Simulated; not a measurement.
# Speciation in dilute and buffered hydrofluoric acid, oxide etch rate and bath loading, step by step

A worked calculation. Computed by a small Python program that keeps every step. Command: `OMP_NUM_THREADS=1 python calculate.py 3121269 3121270 out.jsonl hfetch walk`. One thread of a shared host (Intel(R) Xeon(R) Processor @ 2.30GHz), about 0.01 s of CPU time with the checks. Intermediate numbers are printed to about 7 digits and carried at full precision; extremes and crossings named in words are read from the listed rows.

Concentrations stand for activities, NH4+ and Cl- are spectators, and water ionisation is neglected. H, F and HF2 denote the ions H+, F- and HF2-. The base temperature is 298 K.

Inputs (values chosen for the exercise, of the order of those for thermal oxide at room temperature): HF added = 0.19 mol/L; NH4F added = 0.079 mol/L; HCl added = 0 mol/L; K1 = [H][F]/[HF] = 0.000636 mol/L; K2 = [HF2]/([HF][F]) = 3.63 L/mol; K3 = [H2F2]/[HF]^2 = 0 L/mol; rate constant of neutral HF k_a = 18 nm L/(min mol); rate constant of HF2 k_b = 62 nm L/(min mol); activation energy = 0.4 eV; temperature error = 1 K; oxide removed per wafer = 1 nm; wafer diameter = 30 cm; bath volume = 20 L; wafers processed = 200.

Constants: k_B = 8.617333262e-05 eV/K.

## One trial

Fluoride balance: [HF] + [F] + 2 [HF2] + 2 [H2F2] = HF added + NH4F added. Acid balance: [H] + [HF] + [HF2] + 2 [H2F2] = HF added + HCl added. For a trial [H], [HF] = [H][F]/K1, and the fluoride balance is a quadratic in [F]. Take pH = 3. The residual is the left side of the acid balance less the right.

[F] = 0.07774922 mol/L

[HF] = 0.1222472 mol/L

[HF2] = 0.03450179 mol/L

[H2F2] = 0 mol/L

residual = -0.03225101 mol/L

The residual is negative, so the pH lies below 3.

## Bisection in pH

Ten halvings of the interval from -1 to 7; a positive residual moves the lower end up.

Steps:
```
step        low     high  trial pH  residual (mol/L)
1     -1.000000  7.00000  3.000000     -3.225101e-02
2     -1.000000  3.00000  1.000000      1.757101e-01
3      1.000000  3.00000  2.000000      6.216625e-02
4      2.000000  3.00000  2.500000      2.082791e-02
5      2.500000  3.00000  2.750000     -4.507658e-03
6      2.500000  2.75000  2.625000      8.530406e-03
7      2.625000  2.75000  2.687500      2.096811e-03
8      2.687500  2.75000  2.718750     -1.185116e-03
9      2.687500  2.71875  2.703125      4.610623e-04
10     2.703125  2.71875  2.710938     -3.607398e-04
```

## Equilibrium

The root is refined to 1e-13 in pH = -log10 [H].

pH = 2.707511

[F] = 0.05139542 mol/L

[HF] = 0.1584733 mol/L

[HF2] = 0.02956563 mol/L

[H2F2] = 0 mol/L

The largest share of the fluorine, 59 %, is in HF.

## Etch rate

Rate = k_a ([HF] + 2 [H2F2]) + k_b [HF2], an empirical two-term form. Time = oxide/rate; a temperature error changes the rate by exp((E_a/k_B)(1/298 - 1/(298 + error))) - 1.

etch rate = 4.685589 nm/min

share of HF2 in the rate = 39.12143 %

etch time = 12.80522 s

rate change from the temperature error = 5.347627 %

## Trading HF for NH4F at fixed fluoride

Total fluoride is held at HF + NH4F added, without HCl; x is the share added as HF.

Against x:
```
x           pH  [F] (mol/L)  [HF] (mol/L)  [HF2] (mol/L)  rate (nm/min)
0.05  4.744724    0.2491886     0.0070526     0.00637943       0.522471
0.15  4.163392    0.2112365     0.0227992     0.01748216       1.494279
0.30  3.690199    0.1590415     0.0510333     0.02946259       2.745281
0.40  3.438182    0.1277845     0.0732553     0.03398006       3.425360
0.50  3.202055    0.0995836     0.0983277     0.03554434       3.973647
0.60  2.967909    0.0745360     0.1261826     0.03414069       4.388010
0.75  2.593033    0.0429402     0.1723351     0.02686235       4.767498
0.90  2.134797    0.0190483     0.2195850     0.01518332       4.893896
1.00  1.767007    0.0090703     0.2438706     0.00802953       4.887501
```

[HF2] is largest at x = 0.5 and the rate at x = 0.9 among these rows; HF2 needs both HF and F. At its best the mixture etches 1.00 times as fast as HF alone.

## Bath loading

Loading: SiO2 + 6 HF -> 2 H + SiF6(2-) + 2 H2O. With y mol/L of oxide dissolved, 6 y of fluoride is bound and 4 y of acid is used up: the balances use fluoride - 6 y and acid - 4 y. y = wafers x area x thickness x 0.03745 mol/cm^3/volume, one face of each wafer.

oxide dissolved y = 0.02647185 mmol/L

pH after loading = 2.707516

rate after loading = 4.682429 nm/min

change of the rate = -0.06743197 %

Checks made by the program: charge balance [H] + [NH4] = [F] + [HF2] + [Cl] (relative difference below 1e-10).
